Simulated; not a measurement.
Inside a calculation: quantum well in an electric field by finite differences. Values are carried at full precision from step to step, so a last printed digit may differ when a step is redone from the rounded ones.

Finite differences on points z_i at the centres of cells of width h: H_ii = (c/h^2)(1/m_(i-1/2) + 1/m_(i+1/2)) + V_i, H_(i,i+1) = -(c/h^2)/m_(i+1/2), where m_(i+1/2) is the mean of the masses at the two points (the end values are repeated outwards), psi = 0 on the points beyond both ends, c = hbar^2/2m0. The field adds e F (z - z0) with z0 the middle of the structure; 1 kV/cm = 1e-5 eV/angstrom.

Constants: hbar^2/2m0 = 3.80998211 eV angstrom^2.

Inputs chosen for the exercise (near those of a GaAs well in AlAs, Gamma valley only: the X edge of AlAs, about 0.2 eV up, is left out; not measured data):

| symbol | value | unit | meaning |
|---|---|---|---|
| layers | ((39, 1.006, 0.149), (52, 0, 0.0672), (39, 1.006, 0.149)) |  | each layer: thickness in angstrom, band edge in eV, mass in m0 |
| F | 330 | kV/cm | field along z |
| h | 13 | angstrom | cell width of the coarse grid |
| hf | 0.8125 | angstrom | cell width of the fine grid |

## The coarse grid

List the points, the potential with the field, and the masses.

Grid:

| i | z (angstrom) | V (eV) | m (m0) |
|---|---|---|---|
| 1 | 6.5 | 0.8129 | 0.1490 |
| 2 | 19.5 | 0.8558 | 0.1490 |
| 3 | 32.5 | 0.8988 | 0.1490 |
| 4 | 45.5 | -0.0644 | 0.0672 |
| 5 | 58.5 | -0.0215 | 0.0672 |
| 6 | 71.5 | 0.0215 | 0.0672 |
| 7 | 84.5 | 0.0644 | 0.0672 |
| 8 | 97.5 | 1.1133 | 0.1490 |
| 9 | 110.5 | 1.1562 | 0.1490 |
| 10 | 123.5 | 1.1990 | 0.1490 |

## The tridiagonal Hamiltonian

Form the diagonal and the neighbouring elements; V in the grid already includes the field.

diagonal H_ii (eV): 1.1156  1.1585  1.2586  0.4797  0.6495  0.6924  0.6084  1.4731  1.4588  1.5017

H_(i,i+1) (eV): -0.1513  -0.1513  -0.2086  -0.3355  -0.3355  -0.3355  -0.2086  -0.1513  -0.1513

## Lowest levels on the coarse grid

Diagonalise the symmetric tridiagonal matrix; give the three lowest levels and the weights u_i^2 (sum 1) of the two lowest.

levels (eV): 0.0687  0.3367  0.7438

weights on the points:
```
             1      2      3      4      5      6      7      8      9     10
level 1  0.000  0.000  0.009  0.284  0.353  0.245  0.107  0.002  0.000  0.000
level 2  0.000  0.001  0.019  0.351  0.028  0.191  0.397  0.014  0.000  0.000
```

## Halving the cell width

The same with h, h/2, ..., h/32. The end points move with h, since psi vanishes half a cell beyond the structure. Richardson value (4 E(h/32) - E(h/16))/3.

Convergence:

| cell (angstrom) | points | E1 (eV) | E2 (eV) | E1 - finest (meV) |
|---|---|---|---|---|
| 13.0000 | 10 | 0.06868 | 0.33666 | -28.092 |
| 6.5000 | 20 | 0.08712 | 0.39597 | -9.645 |
| 3.2500 | 40 | 0.09411 | 0.41544 | -2.657 |
| 1.6250 | 80 | 0.09612 | 0.42069 | -0.652 |
| 0.8125 | 160 | 0.09664 | 0.42203 | -0.131 |
| 0.4062 | 320 | 0.09677 | 0.42237 | 0.000 |

Richardson values of E1, E2 (eV): 0.09681  0.42248

The coarse grid is 28.1 meV too low in E1. The last differences between rows shrink by a factor 4.0 (4 for a pure h^2 error, 2 for one linear in h).

## Positions and dipoles on the fine grid

With h sum psi^2 = 1: <z - z0> of three levels, |z_12| and |z_13|, the mass m1 from 1/m1 = <1|1/m|1>, and f_1j = (m1/c)(E_j - E_1) z_1j^2.

levels (eV): 0.0966  0.4220  0.9159

<z - z0> (angstrom): -3.5  0.9  -11.6

|z_12|, |z_13| (angstrom): 12.78  0.78

m1 = 0.0684 m0

f_12, f_13: 0.955  0.009

Parity is broken, so the 1-3 transition is allowed, with 0.0093 times the strength of 1-2. E2 - E1 = 325.4 meV, a wavelength of 3.8 micrometre (hc = 1239.841984 eV nm). Level 3 lies above the lowest point of the outer barriers, so it is a resonance or a state of the finite grid, and values that rest on it depend on the ends of the grid.

## Checks

- E1 at zero field on the grid h/32 against transfer matrices between the same hard ends, eV: 0.1025 against 0.1026.

Computed by a small Python program: `OMP_NUM_THREADS=1 python calculate.py 1281125 1281126 out.jsonl` (the numbers bound the seed that draws the inputs); one thread of a shared host (Intel(R) Xeon(R) Processor @ 2.30GHz), about 0.03 s for the whole set of steps.

The run behind this took 0.01 s on one thread of Intel Xeon at 2.3 GHz. The machine was shared, so the time is rough.
